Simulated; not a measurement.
Inside a calculation. Model: crystal pulling from the melt: segregation, interface stability, heat balance and point-defect regime. Computed by a small Python program that keeps every step. Command: `OMP_NUM_THREADS=1 python calculate.py 3000662 3000663 out.jsonl pull walk`. One thread of a shared host (Intel(R) Xeon(R) Processor @ 2.30GHz), about 0.01 s of CPU time with the checks. Intermediate numbers are printed to about 7 digits and carried at full precision; extremes and crossings named in words are read from the listed rows.

A dilute solute; steady pulling with a flat interface unless it is found unstable.

Inputs (values chosen for the exercise, modelled on gallium in silicon):
```
quantity                         value          unit
equilibrium coefficient k0      0.0084             -
initial melt concentration C0  1.8e+17        1/cm^3
diffusivity in the melt D      0.00011        cm^2/s
kinematic viscosity nu          0.0038        cm^2/s
crystal rotation                    12           rpm
pull rate V                        1.7        mm/min
gradient in the melt G_L            10          K/cm
solid conductivity k_S            20.6       W/(m K)
melt conductivity k_L             59.3       W/(m K)
latent heat per volume L          4210        J/cm^3
melting point T_m                 1685             K
interface energy gamma            0.44         J/m^2
frozen fraction g                 0.73             -
critical ratio xi_c               0.13  mm^2/(min K)
```

Loss from the melt surface: none.

Constants: k_B = 1.380649e-23 J/K.

## Boundary layer and effective coefficient

delta = 1.61 D^(1/3) nu^(1/6) omega^(-1/2), omega = 2 pi rpm/60; k_eff = k0/[k0 + (1 - k0) exp(-V delta/D)] (Burton, Prim and Slichter); the melt at the interface is enriched by k_eff/k0.

boundary layer delta = 271.8415 micrometre

V delta/D = 0.7001978

k_eff = 0.01677596

enrichment at the interface = 1.997138

k_eff has moved 0.8 % of the way from k0 to 1. A 10 % ripple of V gives striations of 6.88 % in C_s, since d ln k_eff/d ln V = (1 - k_eff) V delta/D.

## Concentration at the frozen fraction g

Axial profile: C_s = k_eff C0 (1 - g)^(k_eff - 1); bulk melt C_L = C_s/k_eff. Usable fraction: the g at which C_s has changed by 30 % from its first value (0.99 at most).

C_s = 1.094099e+16 1/cm^3

C_L = 6.521828e+17 1/cm^3

usable fraction = 0.2342050

C_s rises along the crystal.

## Heat balance and the ratio V/G

k_S G_S = k_L G_L + L V; the largest rate for this G_S, with G_L = 0, is k_S G_S/L. Voronkov: the crystal grows vacancy-rich if V/G_S > xi_c and interstitial-rich if below; at fixed G_L the neutral rate solves V = xi_c G_S(V).

gradient in the solid G_S = 86.69094 K/cm

largest rate = 2.545131 mm/min

V/G_S = 0.1960989 mm^2/(min K)

neutral pull rate = 0.6716132 mm/min

V/G_S is 1.51 xi_c: vacancies survive and can cluster into voids. Latent heat makes up 67 % of the flux.

## Constitutional supercooling

Liquidus slope per concentration (van 't Hoff): |m| = k_B T_m^2 (1 - k0)/L. Solute gradient at the interface: G_C = (V/D) C_s (1 - k0)/k0. Constitutional supercooling sets in when |m| G_C > G_L. Critical C_s from the equality.

|m| = 9.232887e-21 K cm^3

|m| G_C = 0.3071541 K/cm

critical C_s = 3.562052e+17 1/cm^3

ratio |m| G_C/G_L = 0.03071541

The interface is stable by this test, with a margin of 33.

## Morphological stability

Liquidus slope per concentration (van 't Hoff): |m| = k_B T_m^2 (1 - k0)/L. Solute gradient at the interface: G_C = (V/D) C_s (1 - k0)/k0. Constitutional supercooling sets in when |m| G_C > G_L. Mullins-Sekerka for a thick solute layer: a ripple of wave number w grows if S(w) = -Gam w^2 - G* + |m| G_C (w* - V/D)/(w* - (1 - k0) V/D) > 0, Gam = gamma T_m/L, G* = (k_S G_S + k_L G_L)/(k_S + k_L), w* = V/(2D) + sqrt((V/(2D))^2 + w^2). The critical C_s is that at which the maximum of S over w is zero.

critical C_s, Mullins-Sekerka = 1.067475e+18 1/cm^3

wavelength at onset = 976.4024 micrometre

ratio to the constitutional value = 2.996798

The full theory allows 3.00 times more solute: the weighted gradient G* replaces G_L, and capillarity and lateral diffusion help. At g the interface is stable. Caution: the onset wavelength exceeds the stirred boundary layer, so flow cuts off the solute field assumed in this theory.

## Along the crystal

Axial profile: C_s = k_eff C0 (1 - g)^(k_eff - 1); bulk melt C_L = C_s/k_eff.

Axial profile:
```
g     C_s (1/cm^3)  C_s/C_s(0)  the same for k0, no loss  C_s over constitutional limit  C_s over Mullins-Sekerka limit
0.00  3.019672e+15     1.00000                   1.00000                      0.0084773                      0.00282880
0.20  3.760487e+15     1.24533                   1.24766                      0.0105571                      0.00352279
0.40  4.989843e+15     1.65245                   1.65953                      0.0140083                      0.00467443
0.60  7.434025e+15     2.46186                   2.48083                      0.0208701                      0.00696412
0.75  1.180102e+16     3.90805                   3.95369                      0.0331298                      0.01105508
0.85  1.950054e+16     6.45783                   6.56127                      0.0547452                      0.01826791
0.92  3.617996e+16    11.98142                  12.23759                      0.1015706                      0.03389303
0.97  9.490538e+16    31.42903                  32.36582                      0.2664346                      0.08890641
```

C_s changes by a factor 31.4 up to g = 0.97, against 32.4 for k0 without loss. Neither limit is reached.

Checks made by the program: the striation formula against a difference (relative difference below 1e-10).
